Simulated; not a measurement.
# Interface traps by the conductance method, one level, step by step

A small program, about 0.01 s, one thread, Intel Xeon 2.30GHz (shared host): `OMP_NUM_THREADS=1 python calculate.py 2030097 2030098 out.jsonl` Printed values are rounded.

MOS capacitor on an n-type substrate; psi is the band bending, negative in depletion; only majority carriers are counted. The traps exchange electrons with the conduction band; their admittance lies in parallel with Cd, and that pair in series with Cox and Rs. w = 2 pi f.

Values chosen for this exercise; band and dielectric values close to those of silicon:
```
symbol,value,unit,meaning
T,250,K,temperature
eps_r,11.7,,relative permittivity
Nd,2.4e17,cm^-3,donor density
EOT,26,nm,equivalent oxide thickness
ps,-0.068,V,band bending psi
sn,3.3e-16,cm^2,capture cross-section for electrons
vth,2.1e7,cm/s,thermal velocity
Nt,2.1e11,cm^-2,density of the level
Rs,0,ohm cm^2,series resistance times area
ft,0.38,,occupation of the level at this bias
f,4.2e7,Hz,signal frequency
```

Constants: q = 1.602176634e-19 C, kB = 1.380649e-23 J/K, Vt = kB T/q, eps0 = 8.8541878128e-14 F/cm where lengths are in cm. Results are converted to the units shown.

## Capacitances and time constant

Cox = 3.9 eps0/EOT, LD = sqrt(eps0 eps_r Vt/(q Nd)), u = psi/Vt, Cd = (eps0 eps_r/(sqrt(2) LD)) |exp(u) - 1|/sqrt(exp(u) - u - 1); ns = Nd exp(u); tau = ft/(sn vth ns), Cit = q Nt ft (1 - ft)/Vt.

Cox = 132.813 nF/cm^2
Cd = 620.793 nF/cm^2
ns = 1.02186e16 cm^-3
tau = 5.36610e-9 s
Cit = 367.953 nF/cm^2

## Parallel conductance and capacitance

With x = w tau: Gp/w = Cit x/(1 + x^2), Cp = Cd + Cit/(1 + x^2).

x = 1.41608
Gp/w = 173.378 nF/cm^2
Cp = 743.229 nF/cm^2

The peak of Gp/w lies at x = 1 with the height 0.5 Cit; this frequency gives 0.471 Cit.

## What the bridge reads

Z = Rs + 1/(i w Cox) + 1/(Gp + i w Cp); the bridge reads 1/Z = Gm + i w Cm.

Cm = 113.437 nF/cm^2
Gm/w = 3.83477 nF/cm^2

## Extraction from the readings

Ignoring Rs: Gp/w = w Cox^2 Gm/[Gm^2 + w^2 (Cox - Cm)^2].

extracted Gp/w = 173.378 nF/cm^2

With Rs = 0 this returns Gp/w exactly.

Run time: the run behind this took under 0.01 s of wall time on one thread of Intel Xeon at 2.3 GHz. The machine was shared with other jobs.
